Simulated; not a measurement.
k.p theory built from an empirical-pseudopotential calculation at Gamma: sweeps and comparisons. A value that a table varies takes the place of the one given here.

Empirical pseudopotential on the fcc lattice, atoms at +/- tau, tau = a (1,1,1)/8, no spin-orbit coupling. H(G,G') = c (2 pi/a)^2 |k + G|^2 delta + VS(q) cos(q.tau) + i VA(q) sin(q.tau), q = G - G', c = hbar^2/2m0; k and G in units of 2 pi/a; VS at |q|^2 = 3, 8, 11 and VA at 3, 4, 11, in rydberg, zero elsewhere. The basis is fixed: all 59 G with |G|^2 up to Gcut. Energies are counted from the fourth level at Gamma.

k.p in the lowest n states at Gamma: H_nm = (E_n + c k^2) delta + 2 c k.<n|G|m>, k in 1/angstrom; with all states of the basis it is exact.

Empirical pseudopotential on the fcc lattice, atoms at +/- tau, tau = a (1,1,1)/8, no spin-orbit coupling. H(G,G') = c (2 pi/a)^2 |k + G|^2 delta + VS(q) cos(q.tau) + i VA(q) sin(q.tau), q = G - G', c = hbar^2/2m0; k and G in units of 2 pi/a; VS at |q|^2 = 3, 8, 11 and VA at 3, 4, 11, in rydberg, zero elsewhere. The basis holds all G with |G|^2 up to a cut-off. Energies are counted from the fourth level at Gamma.

For a multiplet A of d_A states, W(B) = (4 c/(3 d_A)) sum over n in A, m in B and i = x, y, z of |<n|G_i|m>|^2 (G in 1/angstrom, <n|G_i|m> = sum_G c_n(G)* G_i c_m(G)); the mean inverse mass of A is 1 + sum_B W(B)/(E_A - E_B). Multiplets with W = 0 are left out.

Valence parameters: D(u) = c + 4 c^2 sum_m <n|u.G|m><m|u.G|n'>/(0 - E_m) on the valence triplet, in units of c, has eigenvalues L, M, M along [100] and (L + 2M + 2N)/3, (L + 2M - N)/3 twice along [111]; g1 = -(L + 2M)/3, g2 = -(L - M)/6, g3 = -N/6.

Constants: hbar^2/2m0 = 3.80998211 eV angstrom^2; Ry = 13.60569312 eV.

Values chosen for the exercise (near those of ZnSe; not measured data): a = 5.663 angstrom (lattice constant); VS = (-0.235, 0.03, 0.059) Ry (symmetric form factors); VA = (0.178, 0.117, 0.03) Ry (antisymmetric form factors); Gcut = 12 (2 pi/a)^2 (largest |G|^2 of the fixed basis); VS3 = -0.235 Ry; VS8 = 0.03 Ry; VS11 = 0.059 Ry; VA3 = 0.178 Ry; VA4 = 0.117 Ry; VA11 = 0.03 Ry.

## How many bands a k.p model needs: band 4 from Gamma to K

Band 4 (counted from below) at k = f (0.75, 0.75, 0) 2 pi/a; n ends on whole multiplets.

Energies (eV):
```
f,n = 8,n = 15,n = 27,n = 59 (exact)
0.000,0.000,0.000,0.000,0.000
0.125,0.082,-0.008,-0.010,-0.010
0.250,0.330,-0.038,-0.044,-0.045
0.375,0.742,-0.102,-0.116,-0.119
0.500,1.319,-0.213,-0.237,-0.244
0.625,2.061,-0.368,-0.403,-0.421
0.750,2.968,-0.548,-0.594,-0.632
0.875,4.040,-0.721,-0.778,-0.846
1.000,5.276,-0.851,-0.921,-1.033
```

What does this show?

With n = 8 the band stays within 0.05 eV of the exact one at Gamma only (error at K: +6.309 eV). With n = 15 the band stays within 0.05 eV of the exact one up to f = 0.500 (error at K: +0.181 eV). With n = 27 the band stays within 0.05 eV of the exact one up to f = 0.750 (error at K: +0.112 eV). A smaller basis can only raise a level.

## Convergence with the plane-wave basis

E_s is the lowest empty singlet, Ep its W to the valence triplet, m its mass.

Results:
```
cut-off,plane waves,E_s (eV),Ep (eV),m (m0),g1,g2,g3
8,27,3.217,13.35,0.1963,1.95,0.47,0.83
11,51,3.094,14.06,0.1830,2.12,0.60,0.85
12,59,3.145,14.11,0.1851,2.16,0.56,0.87
16,65,3.149,14.16,0.1848,2.17,0.57,0.87
19,89,3.155,14.16,0.1851,2.17,0.56,0.86
20,113,3.175,14.16,0.1862,2.17,0.56,0.86
24,137,3.178,14.15,0.1865,2.16,0.56,0.86
```

What does this show, and why?

Against the last row, E_s errs most, by -0.084 eV, at cut-off 11, and by -0.004 eV in the last row but one. Ep varies by 5.8 % over the table and m by 7.1 %: the mass, near E_s/Ep, inherits the errors of both. Local form factors fix the converged values only roughly. The gap is a difference of two levels, so it need not converge steadily, and here it does not.

## What each form factor does (empirical-pseudopotential levels)

Lowest empty singlet and triplet at Gamma and the valence width there (fixed basis); lowest empty level at X = (1,0,0) and L = (1/2,1/2,1/2) from the valence top, these levels and that top with all |k + G|^2 up to 21. Singlet and triplet count orbital degeneracy. VS3 is VS at |q|^2 = 3, and so on. The row for a keeps the form factors fixed, so it is no model of a real expansion, which changes them too. Each row changes one parameter from the base and keeps the others.

Results:
```
case,singlet (eV),triplet (eV),X (eV),L (eV),width (eV)
base,3.145,7.317,4.289,4.416,13.181
a = 5.72 angstrom,3.251,7.343,4.431,4.519,12.964
VS3 = -0.245 Ry,3.269,7.451,4.536,4.563,13.234
VS8 = 0.02 Ry,2.909,7.462,4.364,4.330,13.458
VS11 = 0.049 Ry,2.800,7.274,4.115,4.215,13.447
VA3 = 0.168 Ry,3.007,7.171,4.054,4.293,13.100
VA4 = 0.107 Ry,3.050,7.062,4.206,4.170,13.074
VA11 = 0.02 Ry,3.439,7.291,4.406,4.544,12.986
```

What does this show?

The largest shifts from the base row, up to three for each result and ties (the steps differ in size, so this ranks the rows, not the parameters). singlet (eV): VS11 -0.346, VA11 +0.293, VS8 -0.236. triplet (eV): VA4 -0.255, VA3 -0.146, VS8 +0.145. X (eV): VS3 +0.247, VA3 -0.235, VS11 -0.174. L (eV): VA4 -0.246, VS11 -0.201, VS3 +0.148. width (eV): VS8 +0.277, VS11 +0.266, a -0.217.

A small program; command `OMP_NUM_THREADS=1 python calculate.py 1080475 1080476 out.jsonl`; about 0.3 s on one thread of a shared Intel(R) Xeon(R) Processor @ 2.30GHz.
